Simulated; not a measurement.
Diffusion-limited precipitation (Ham) of oxygen in silicon, with curvature and internal gettering. Changing the temperature T. Computed by a small Python program. Command: `OMP_NUM_THREADS=1 python calculate.py 3020790 3020791 out.jsonl oxyprecip sweep`. One thread of a shared host (Intel(R) Xeon(R) Processor @ 2.30GHz), about 0.03 s of CPU time with the checks.

N equal spheres grow from a supersaturated solution; each draws the steady flux of an isolated sphere, and the matrix concentration C falls as they grow.

Inputs (values chosen for the exercise, modelled on interstitial oxygen and iron in Czochralski silicon):

| quantity | value | unit |
|---|---|---|
| oxygen concentration C0 | 1e+18 | 1/cm^3 |
| solubility prefactor | 1e+23 | 1/cm^3 |
| solubility energy | 1.51 | eV |
| diffusion prefactor | 0.13 | cm^2/s |
| diffusion energy | 2.51 | eV |
| oxygen density in the precipitate C_p | 4.6e+22 | 1/cm^3 |
| interface energy gamma | 0.48 | J/m^2 |
| precipitate density N | 4.6e+09 | 1/cm^3 |
| starting radius r0 | 4.5 | nm |
| time t | 12 | h |

Constants: k_B = 8.617333262e-05 eV/K; k_B = 1.380649e-23 J/K.

Method:
- C* and D are prefactor x exp(-energy/(k_B T)); S = C0/C*; capillary length l = 2 gamma/(C_p k_B T); critical radius r_c = l/ln S (strain ignored).
- Temperatures in kelvin are T(C) + 273.15.
- dr/dt = D (C - C* exp(l/r))/(C_p r), C = C0 - (4 pi/3) N C_p (r^3 - r0^3), integrated adaptively (tolerance 1e-10); oxygen precipitated = C0 - C, its share of the excess = (C0 - C)/(C0 - C*).

One run for each value:

| temperature T (C) | oxygen precipitated (1/cm^3) | radius r (nm) | supersaturation S | critical radius r_c (nm) |
|---|---|---|---|---|
| 700 | 1.5048e+13 | 4.764 | 6.6074e+02 | 0.2392 |
| 750 | 7.0501e+13 | 5.547 | 2.7408e+02 | 0.2632 |
| 800 | 3.2766e+14 | 7.724 | 1.2341e+02 | 0.2925 |
| 850 | 1.5614e+15 | 12.282 | 5.9655e+01 | 0.3292 |
| 900 | 7.1993e+15 | 20.176 | 3.0681e+01 | 0.3763 |
| 950 | 2.9914e+16 | 32.346 | 1.6661e+01 | 0.4393 |
| 1000 | 1.0517e+17 | 49.152 | 9.4919e+00 | 0.5276 |
| 1050 | 2.8339e+17 | 68.386 | 5.6426e+00 | 0.6602 |
| 1100 | 4.9847e+17 | 82.547 | 3.4838e+00 | 0.8820 |
| 1150 | 5.1254e+17 | 83.317 | 2.2250e+00 | 1.3280 |
| 1200 | 3.0542e+17 | 70.113 | 1.4650e+00 | 2.6870 |

Over the rows, oxygen precipitated (1/cm^3) goes from 1.50e13 through a maximum among these rows, 5.13e17 at 1150, to 3.05e17; radius r (nm) goes from 4.76 through a maximum among these rows, 83.3 at 1150, to 70.1; supersaturation S falls from 661 to 1.47. Diffusion speeds up with T while the supersaturation shrinks.

Caution (rows 700, 750, 800, 850): a critical radius of a few angstrom is a cluster of a few atoms, where a continuum interface energy is only a guide.

Extremes, crossings and ranges named in words are read from the listed rows.
